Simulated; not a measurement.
Worked calculation: Schottky barrier with interface states (Cowley-Sze model), image lowering and contact resistance. Computed by a small Python program that keeps every step. Command: `OMP_NUM_THREADS=1 python calculate.py 3010726 3010727 out.jsonl pinning walk`. One thread of a shared host (Intel(R) Xeon(R) Processor @ 2.30GHz), about 0.01 s of CPU time with the checks. Intermediate numbers are printed to about 5 digits and carried at full precision; extremes and crossings named in words are read from the listed rows.

An n-type semiconductor under a metal. The barrier lies between the Schottky-Mott limit phi_M - chi and the Bardeen limit E_g - E_n, E_n being the neutrality level of the interface states; the space-charge term of the full Cowley-Sze expression is left out.

Inputs (values chosen for the exercise, with gap, mass and screening modelled on ZnSe):

| quantity | value | unit |
|---|---|---|
| gap E_g | 2.71 | eV |
| electron affinity chi | 4.1 | eV |
| metal work function phi_M | 4.64 | eV |
| neutrality level E_n above the valence band | 1.49 | eV |
| interface-state density D | 2.6e+14 | cm^-2 eV^-1 |
| dipole layer thickness delta | 0.32 | nm |
| dipole layer constant eps_i | 1 | - |
| dielectric constant eps_s | 9.04 | - |
| electron mass m_e | 0.145 | m_0 |
| valleys M_c | 1 | - |
| donor density N | 2.5e+19 | cm^-3 |
| temperature T | 350 | K |
| reverse bias V_r | 4.1 | V |

Pinning factor from: interface states.

Constants: e = 1.602176634e-19 C; eps_0 = 8.8541878128e-12 F/m; k_B = 8.617333262e-05 eV/K; m_0 = 9.1093837015e-31 kg; k_B = 1.380649e-23 J/K; h = 6.62607015e-34 J s; hbar = 1.054571817e-34 J s.

## Pinning factor and barrier

S = 1/(1 + e^2 D delta/(eps_i eps_0)); for D per eV, e^2 D is the number e x D in SI units, with 1 cm^-2 = 1e4 m^-2. phi_B = S (phi_M - chi) + (1 - S)(E_g - E_n); the hole barrier is E_g - phi_B.

pinning factor S = 0.062285

Schottky-Mott barrier = 0.54 eV

Bardeen barrier = 1.22 eV

barrier phi_B = 1.1776 eV

hole barrier = 1.5324 eV

The contact is strongly pinned: the metal hardly matters.

## Depletion layer and image lowering under reverse bias

N_c = 2 M_c (2 pi m_e k_B T/h^2)^(3/2); xi = E_c - E_F solves N = N_c F_1/2(-xi/k_B T) (bisection; full ionisation). F_1/2(eta) = (2/sqrt(pi)) int_0^infinity sqrt(x)/(1 + exp(x - eta)) dx, by the trapezoid rule in t = sqrt(x) with step 0.02 up to t = 12 (for eta < -12 by exp(eta) - exp(2 eta)/2^(3/2)). V_bi = phi_B - xi; W = sqrt(2 eps_s eps_0 (V_bi + V_r - k_B T/e)/(e N)); field at the metal E_m = e N W/(eps_s eps_0); image lowering sqrt(e E_m/(4 pi eps_s eps_0)).

N_c = 1.7460e+18 cm^-3

xi = -0.21141 eV

built-in voltage V_bi = 1.3891 V

depletion width W = 14.771 nm

field E_m = 7.3915e+06 V/cm

image lowering = 0.34313 eV

Caution: the field is near or above breakdown for such a gap, so avalanche or tunnelling current would take over. Caution: the field is near breakdown. Caution: the semiconductor is degenerate: the k_B T/e term in W and the parabolic band are then rough. Caution: E_00 = (e hbar/2) sqrt(N/(m_e eps_s eps_0)) is above 0.3 k_B T, so tunnelling through the barrier adds to the thermionic currents, most of all under reverse bias.

## Thermionic current

A* = 4 pi e m_e M_c k_B^2/h^3 (a simple valley count); J_s = A* T^2 exp(-phi/k_B T). J_0 uses phi_B; the reverse current uses phi_B less the image lowering, times 1 - exp(-V_r/k_B T).

Richardson constant A* = 17.425 A cm^-2 K^-2

J_0 = 2.3548e-11 A/cm^2

thermionic reverse current = 2.0550e-06 A/cm^2

Image lowering raises the reverse current by a factor 87300.

## Tunnelling scale and contact resistivity

E_00 = (e hbar/2) sqrt(N/(m_e eps_s eps_0)), E_0 = E_00 coth(E_00/k_B T); scaling form of the contact resistivity rho_c = (k_B/(e A* T)) exp(phi_B/E_0), which is the thermionic result when E_00 << k_B T and keeps only the leading exponential of tunnelling when E_00 >> k_B T; image lowering is left out of it.

E_00 = 0.081083 eV

E_00/k_B T = 2.6884

E_0 = 0.081836 eV

contact resistivity rho_c = 0.025105 ohm cm^2

With the usual bounds 0.5 and 5 on E_00/k_B T the regime is thermionic-field emission. Caution: outside the thermionic regime the prefactor of rho_c is only an order-of-magnitude estimate.

## Choosing the metal

The formulas are those given above.

Against work function:

| phi_M (eV) | Schottky-Mott (eV) | phi_B (eV) | J_0 (A/cm^2) | rho_c (ohm cm^2) |
|---|---|---|---|---|
| 4.10 | 0.00 | 1.1440 | 7.1823e-11 | 0.016644 |
| 4.33 | 0.23 | 1.1583 | 4.4667e-11 | 0.019829 |
| 4.56 | 0.46 | 1.1727 | 2.7778e-11 | 0.023622 |
| 4.79 | 0.69 | 1.1870 | 1.7275e-11 | 0.028141 |
| 5.01 | 0.91 | 1.2007 | 1.0968e-11 | 0.033271 |
| 5.24 | 1.14 | 1.2150 | 6.8208e-12 | 0.039636 |
| 5.47 | 1.37 | 1.2293 | 4.2418e-12 | 0.047218 |
| 5.70 | 1.60 | 1.2437 | 2.6380e-12 | 0.056252 |

A span of 1.60 eV in work function moves the barrier by 0.100 eV (slope S = 0.062) and rho_c by 0.5 decades. The barrier equals its Schottky-Mott value only at phi_M = chi + E_g - E_n = 5.32 eV, where the interface states are neutral.

## Doping the contact

Regimes: thermionic below E_00/k_B T = 0.5, field emission above 5.

Against doping:

| N (cm^-3) | 1e10/sqrt(N) | E_00/k_B T | rho_c (ohm cm^2) | regime |
|---|---|---|---|---|
| 1.00e+16 | 1.0000e+02 | 5.3767e-02 | 1.2336e+09 | thermionic emission |
| 1.00e+17 | 3.1623e+01 | 1.7003e-01 | 8.8297e+08 | thermionic emission |
| 1.00e+18 | 1.0000e+01 | 5.3767e-01 | 4.3911e+07 | thermionic-field emission |
| 3.00e+18 | 5.7735e+00 | 9.3128e-01 | 2.9116e+05 | thermionic-field emission |
| 1.00e+19 | 3.1623e+00 | 1.7003e+00 | 3.0172e+01 | thermionic-field emission |
| 3.00e+19 | 1.8257e+00 | 2.9450e+00 | 7.5240e-03 | thermionic-field emission |
| 1.00e+20 | 1.0000e+00 | 5.3767e+00 | 2.0130e-05 | field emission |
| 3.00e+20 | 5.7735e-01 | 9.3128e+00 | 9.3541e-07 | field emission |
| 1.00e+21 | 3.1623e-01 | 1.7003e+01 | 1.4043e-07 | field emission |

Over the thermionic rows rho_c changes by a factor 1.4 only, and then it falls fast, by 15.9 decades in all; in field emission ln rho_c is linear in 1/sqrt(N). It stays above 1e-7 ohm cm^2 at every listed doping.

Checks made by the program: charge in the layer against the field (relative difference below 1e-10).
